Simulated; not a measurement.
Hueckel theory of the pi electrons, for the molecule c1ccc2occc2c1 (SMILES; centres numbered as the heavy atoms are written), step by step. Computed by a small Python program that keeps every step. Settings: charge = 0. Command: `OMP_NUM_THREADS=1 python calculate.py 28848 28849 out.jsonl` (the two numbers bound the seeds that draw the settings). One thread of a shared host (Intel(R) Xeon(R) Processor @ 2.60GHz), about 0.01 s of CPU time with the checks.

## The Hueckel matrix

Centres:
```
centre  z_r, pi electrons of the neutral centre         h
1C                                            1  0.000000
2C                                            1  0.000000
3C                                            1  0.000000
4C                                            1  0.000000
5O                                            2  2.000000
6C                                            1  0.000000
7C                                            1  0.000000
8C                                            1  0.000000
9C                                            1  0.000000
```

Bonds:
```
i  j         k
1  2         1
2  3         1
3  4         1
4  5  0.800000
5  6  0.800000
6  7         1
7  8         1
8  9         1
9  1         1
8  4         1
```

H_rr = alpha + h_r beta, H_rs = k_rs beta for bonded centres.

Hueckel matrix in units of beta (H = alpha + beta A), order 1C, 2C, 3C, 4C, 5O, 6C, 7C, 8C, 9C:
```
[[0.000000, 1.000000, 0.000000, 0.000000, 0.000000, 0.000000, 0.000000, 0.000000, 1.000000],
 [1.000000, 0.000000, 1.000000, 0.000000, 0.000000, 0.000000, 0.000000, 0.000000, 0.000000],
 [0.000000, 1.000000, 0.000000, 1.000000, 0.000000, 0.000000, 0.000000, 0.000000, 0.000000],
 [0.000000, 0.000000, 1.000000, 0.000000, 0.800000, 0.000000, 0.000000, 1.000000, 0.000000],
 [0.000000, 0.000000, 0.000000, 0.800000, 2.000000, 0.800000, 0.000000, 0.000000, 0.000000],
 [0.000000, 0.000000, 0.000000, 0.000000, 0.800000, 0.000000, 1.000000, 0.000000, 0.000000],
 [0.000000, 0.000000, 0.000000, 0.000000, 0.000000, 1.000000, 0.000000, 1.000000, 0.000000],
 [0.000000, 0.000000, 0.000000, 1.000000, 0.000000, 0.000000, 1.000000, 0.000000, 1.000000],
 [1.000000, 0.000000, 0.000000, 0.000000, 0.000000, 0.000000, 0.000000, 1.000000, 0.000000]]
```

## Orbitals

pi electrons, sum of z_r less the charge = 10

Diagonalise; E = alpha + x beta with beta < 0, so the largest x are filled first; degenerate levels share their electrons. P = sum n_i c_ri c_si; each orbital has its largest coefficient positive (the first on a tie).

x values: [2.721244, 1.898371, 1.353016, 0.893362, 0.621220, -0.807910, -1.083059, -1.448740, -2.147504]

occupations: [2.000000, 2.000000, 2.000000, 2.000000, 2.000000, 0.000000, 0.000000, 0.000000, 0.000000]

coefficients, order 1C, 2C, 3C, 4C, 5O, 6C, 7C, 8C, 9C:
```
[[0.081949, -0.422254, -0.204577, 0.533717, 0.008290, -0.048605, 0.552200, 0.274879, 0.324601],
 [0.095250, -0.372271, -0.447010, 0.111283, 0.384801, -0.398139, -0.212721, -0.439582, -0.308336],
 [0.177250, -0.284455, -0.400235, -0.434301, 0.230756, 0.370265, -0.321810, 0.361960, 0.337551],
 [0.387090, -0.167729, -0.094514, -0.499271, -0.241451, 0.098998, 0.561260, -0.084805, -0.416556],
 [0.763025, 0.448503, -0.203155, 0.244309, -0.170766, -0.181832, -0.189022, 0.119612, 0.058463],
 [0.300819, 0.110753, 0.258811, 0.161319, 0.535762, 0.539212, 0.167197, -0.430832, 0.113461],
 [0.208183, -0.148552, 0.512699, -0.051331, 0.469439, -0.290169, -0.029866, 0.528474, -0.290428],
 [0.265697, -0.392760, 0.434880, -0.207176, -0.244137, -0.304781, -0.134850, -0.334790, 0.510235],
 [0.127752, -0.429323, 0.170214, 0.365519, -0.379651, 0.437407, -0.385344, 0.041354, -0.388747]]
```

charge and bond-order matrix P, order 1C, 2C, 3C, 4C, 5O, 6C, 7C, 8C, 9C:
```
[[1.023578, 0.638062, -0.026729, -0.293180, 0.087368, 0.030958, -0.097209, -0.027892, 0.697734],
 [0.638062, 1.015865, 0.684302, -0.013822, -0.083996, 0.191691, 0.041755, -0.279748, -0.019016],
 [-0.026729, 0.684302, 1.028772, 0.630538, -0.113065, -0.056400, 0.009151, 0.036808, -0.339421],
 [-0.293180, -0.013822, 0.630538, 0.988951, 0.317177, -0.272991, -0.061347, 0.580016, 0.029096],
 [0.087368, -0.083996, -0.113065, 0.317177, 1.826966, 0.349098, -0.209280, -0.141387, 0.048954],
 [0.030958, 0.191691, -0.056400, -0.272991, 0.349098, 0.965613, 0.844184, -0.030484, -0.219005],
 [-0.097209, 0.041755, 0.009151, -0.061347, -0.209280, 0.844184, 1.102553, 0.465297, -0.038689],
 [-0.027892, -0.279748, 0.036808, 0.580016, -0.141387, -0.030484, 0.465297, 1.033001, 0.587094],
 [0.697734, -0.019016, -0.339421, 0.029096, 0.048954, -0.219005, -0.038689, 0.587094, 1.014702]]
```

## Energy, charges, bond orders

E = sum n x; q_r = z_r - P_rr; bond order p = P_rs; free valence = sqrt(3) - sum of p over the bonds of the atom.

pi energy = 10 alpha + this times beta = 14.974426

pi charges: [-0.023578, -0.015865, -0.028772, 0.011049, 0.173034, 0.034387, -0.102553, -0.033001, -0.014702]

Bond orders and lengths from R = 1.517 - 0.180 p (angstrom, C-C alone):
```
bond         p         R
1-2   0.638062  1.402149
2-3   0.684302  1.393826
3-4   0.630538  1.403503
4-5   0.317177         -
5-6   0.349098         -
6-7   0.844184  1.365047
7-8   0.465297  1.433246
8-9   0.587094  1.411323
9-1   0.697734  1.391408
8-4   0.580016  1.412597
```

free valence of the carbons: [0.396255, 0.409687, 0.417211, 0.204320, 0.538769, 0.422570, 0.099644, 0.447223]

gap between the highest filled and the next level = 1.429130 |beta|
